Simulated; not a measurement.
Inside a calculation. Model: p-channel MOS with a buried SiGe layer: buried and surface channels.

Numbers from a small program (`OMP_NUM_THREADS=1 python calculate.py 2042168 2042169 out.jsonl`; about 0.03 s on one thread of a shared Intel Xeon 2.30GHz). Printed values are rounded.

Gate, insulator, undoped silicon cap (tc), undoped SiGe layer (tw), n-type body with full ionisation. One permittivity for all semiconductor layers. u is the upward band bending at the top of the SiGe layer, where the buried holes p2 sit as a sheet; the surface holes p1 sit at the insulator. Each sheet is one two-dimensional band: p = D Vt ln(1 + exp(eta)), D = m m0 q/(pi hbar^2). E0 = Eg - Vt ln(Nc/Nd) is the height of the Fermi level above the valence edge in the neutral body. Cox = eps0 eox/tox.

Values chosen for this exercise; band and dielectric values close to those of silicon:
- T = 300 K (temperature)
- Eg = 1.14 eV (band gap)
- eps_r = 11.6 (relative permittivity)
- Nc = 2.8e19 cm^-3 (conduction-band density of states at T)
- eox = 21.9 (relative permittivity of the gate insulator (close to hafnium oxide))
- tox = 16 nm (insulator thickness)
- Nd = 1e18 cm^-3 (donor density of the body below the channel)
- Vfb = 0.47 V (flat-band voltage)
- x = 0.53 (germanium fraction of the buried layer)
- kv = 0.72 eV (valence-band offset per unit of x)
- tc = 4.6 nm (silicon cap thickness)
- tw = 3.1 nm (thickness of the SiGe layer)
- m1 = 0.46 m0 (density-of-states mass of holes at the surface)
- m2 = 0.34 m0 (density-of-states mass of holes in the SiGe)
- u1 = 59 cm^2/(V s) (hole mobility at the surface)
- u2 = 280 cm^2/(V s) (hole mobility in the SiGe)
- Eq = 0.05 eV (quantisation energy, taken equal in both channels)
- Vg = -0.86 V (gate voltage)

Constants: q = 1.602176634e-19 C, kB = 1.380649e-23 J/K, hbar = 1.054571817e-34 J s, m0 = 9.1093837015e-31 kg, Vt = kB T/q, eps0 = 8.8541878128e-14 F/cm where lengths are in cm. Results are converted to the units shown.

Range of the model: Fixed quantisation energies and sheet charges are rough: real levels rise with the field, and thin caps let the two channels merge.

## Starting value

u = 0.66 V.

u at the start = 0.66 V

## Iteration 1: new u

Depletion below the SiGe: u - Vt = q Nd W^2/(2 eps0 eps_r) + q Nd W tw/(eps0 eps_r); N_dep = Nd W; eta2 = (u + kv x - Eq - E0)/Vt; us = u + q (N_dep + p2) tc/(eps0 eps_r); eta1 = (us - Eq - E0)/Vt; Vg = Vfb - us - q (N_dep + p1 + p2)/Cox. Newton step u(new) = u - (Vg(u) - Vg)/s, s = dVg/du by central differences over 1e-6 V.

W = 25.5820 nm
N_dep = 2.55820e12 cm^-2
p2 = 3.16355e11 cm^-2
us = 0.866268 V
p1 = 5.06796e8 cm^-2
Vg(u) = -0.776357 V
s = -3.85241
u after iteration 1 = 0.681712 V

## Iteration 2: new u

As before.

W = 26.0633 nm
N_dep = 2.60633e12 cm^-2
p2 = 6.95035e11 cm^-2
us = 0.918606 V
p1 = 3.83638e9 cm^-2
Vg(u) = -0.885559 V
s = -6.50122
u after iteration 2 = 0.677780 V

## Iteration 3: new u

As before.

W = 25.9767 nm
N_dep = 2.59767e12 cm^-2
p2 = 6.04598e11 cm^-2
us = 0.907564 V
p1 = 2.50313e9 cm^-2
Vg(u) = -0.861241 V
s = -5.88222
u after iteration 3 = 0.677569 V

## Course of the iteration

Stop when the step is below 1e-10 V, or after 40 iterations.

Course of the iteration:
```
iteration  u before the step (V)   step (V)
1                           0.66     0.0217
2                       0.681712   -3.93e-3
3                       0.677780   -2.11e-4
4                       0.677569   -5.63e-7
5                       0.677569  -3.98e-12
```

Converged in 5 iterations.

## Hole sheets and mean mobility

converged u = 0.677569 V

Depletion below the SiGe: u - Vt = q Nd W^2/(2 eps0 eps_r) + q Nd W tw/(eps0 eps_r); N_dep = Nd W; eta2 = (u + kv x - Eq - E0)/Vt; us = u + q (N_dep + p2) tc/(eps0 eps_r); eta1 = (us - Eq - E0)/Vt; Vg = Vfb - us - q (N_dep + p1 + p2)/Cox. Share p2/(p1 + p2); mean mobility (u1 p1 + u2 p2)/(p1 + p2); field in the cap q (N_dep + p2)/(eps0 eps_r).

p2 = 6.00052e11 cm^-2
p1 = 2.44844e9 cm^-2
share in the SiGe = 99.5936 %
mean mobility = 279.102 cm^2/(V s)
field in the cap = 0.498748 MV/cm
drop across the cap = 0.229424 V

The drop across the cap is 0.601 of the offset kv x = 0.382 eV, so the surface is the shallower well for holes.
